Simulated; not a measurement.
Virtual-crystal alloy A(1-x)B(x) in sp3s* tight binding, step by step. Values are carried at full precision from step to step, so a last printed digit may differ when a step is redone from the rounded ones.

Virtual crystal: a(x) = (1 - x) aA + x aB (Vegard); the six levels are averaged linearly; the seven couplings follow Harrison's rule, V(x) a(x)^2 = (1 - x) V_A aA^2 + x V_B aB^2. No spin-orbit coupling and no disorder. Gaps are measured from the top of the valence band at Gamma; the Delta value is the minimum on (kx,0,0) for kx from 0.5 to 1.

Parameters, chosen for this exercise (A near a published set for InP, B for GaP; such sets place X and L only to about 0.5 eV; the results hold for these values, not for the real material):

| symbol | value | unit | meaning |
|---|---|---|---|
| aA | 5.872 | angstrom | lattice constant of A |
| aB | 5.447 | angstrom | of B |
| pA | (-8.493, 0.877, -1.482, 4.035, 8.259, 7.067, -5.353, 1.877, 4.249, 2.233, 5.602, 3.465, 4.469) | eV | order Esa, Epa, Esc, Epc, Exa, Exc, Vss, Vxx, Vxy, Vsapc, Vscpa, Vxapc, Vpaxc |
| pB | (-8.144, 1.128, -2.193, 4.13, 8.524, 7.204, -7.461, 2.157, 5.146, 4.286, 6.327, 4.644, 5.085) | eV | the same for B |
| x | 0.77 |  | fraction of B |

## Parameters of the alloy

Form a(x) and the thirteen parameters.

a(x) = 5.5447 angstrom

parameters (eV): Esa -8.2243, Epa 1.0703, Esc -2.0295, Epc 4.1082, Exa 8.4631, Exc 7.1725, Vss -6.9250, Vxx 2.0870, Vxy 4.9200, Vsapc 3.7609, Vscpa 6.1466, Vxapc 4.3447, Vpaxc 4.9314

Against a plain linear average the 1/a^2 rule changes Vss by +51.2 meV and Vxy by -19.7 meV.

## Levels at Gamma

The parameters stand in the order Esa, Epa, Esc, Epc, Exa, Exc, Vss, Vxx, Vxy, Vsapc, Vscpa, Vxapc, Vpaxc. At k = 0 the s levels are the roots of [[Esa, Vss], [Vss, Esc]] and the p levels those of [[Epa, Vxx], [Vxx, Epc]]; the direct gap runs from the lower p root to the lower of the two upper roots.

s roots (eV): -12.7130  2.4593

p roots (eV): 0.0080  5.1705

direct gap = 2.4513 eV

The lowest empty level at Gamma is s-like.

## The Hamiltonian at X

sp3s* tight binding, nearest neighbours only: anion (a) at 0, cation (c) at a/4 (1,1,1), orbitals s, px, py, pz, s* on each; k in units of 2 pi/a. With phases e_j = exp(i (pi/2) k.n_j) for n = (1,1,1), (1,-1,-1), (-1,1,-1), (-1,-1,1): g0 = (e1+e2+e3+e4)/4, g1 = (e1+e2-e3-e4)/4, g2 = (e1-e2+e3-e4)/4, g3 = (e1-e2-e3+e4)/4. The diagonal holds the levels Esa, Epa, Exa (s*) and Esc, Epc, Exc. Anion-cation block: <sa|sc> = Vss g0; <sa|xc> = Vsapc g1; <xa|sc> = -Vscpa g1; <xa|xc> = Vxx g0; <xa|yc> = <ya|xc> = Vxy g3, <xa|zc> = <za|xc> = Vxy g2, <ya|zc> = <za|yc> = Vxy g1; <s*a|xc> = Vxapc g1; <xa|s*c> = -Vpaxc g1; y and z take g2 and g3 in place of g1; s-s* and s*-s* vanish.

k = (1,0,0); parameters in the order Esa, Epa, Esc, Epc, Exa, Exc, Vss, Vxx, Vxy, Vsapc, Vscpa, Vxapc, Vpaxc.

g0, g1, g2, g3: 0.0000  1.0000i  0.0000  0.0000

H (eV):
```
           sa       xa        ya        za       s*a        sc       xc       yc       zc       s*c
sa    -8.2243        0         0         0         0         0  3.7609i        0        0         0
xa          0   1.0703         0         0         0  -6.1466i        0        0        0  -4.9314i
ya          0        0    1.0703         0         0         0        0        0  4.9200i         0
za          0        0         0    1.0703         0         0        0  4.9200i        0         0
s*a         0        0         0         0    8.4631         0  4.3447i        0        0         0
sc          0  6.1466i         0         0         0   -2.0295        0        0        0         0
xc   -3.7609i        0         0         0  -4.3447i         0   4.1082        0        0         0
yc          0        0         0  -4.9200i         0         0        0   4.1082        0         0
zc          0        0  -4.9200i         0         0         0        0        0   4.1082         0
s*c         0  4.9314i         0         0         0         0        0        0        0    7.1725
```

## Levels at X

Diagonalise H; four bands are filled. The top of the valence band is the lower p root at Gamma.

levels (eV): -9.3637  -7.4972  -2.5599  -2.5599  2.3548  2.9367  7.7383  7.7383  10.7738  11.3559

gap from the valence top to X = 2.3469 eV

## The three valleys

The same at Gamma, along Delta and at L.

gaps (eV): Gamma 2.4513, Delta 2.3469, L 2.2289

position of the Delta minimum = 1.000 2 pi/a

In this model the alloy is indirect, with its lowest valley at L and the next 118 meV above. So small a spacing lies within the error of the model, so its order says little about the real alloy. The bowing from disorder and bond relaxation, left out here, lowers real gaps, by tenths of an eV in badly matched pairs.

## Checks

- Direct gap from the blocks against the full matrix: both 2.45131.

(a small program, `OMP_NUM_THREADS=1 python calculate.py 1480430 1480431 out.jsonl`, Intel(R) Xeon(R) Processor @ 2.30GHz, 1 thread, shared host, about 0.05 s.)
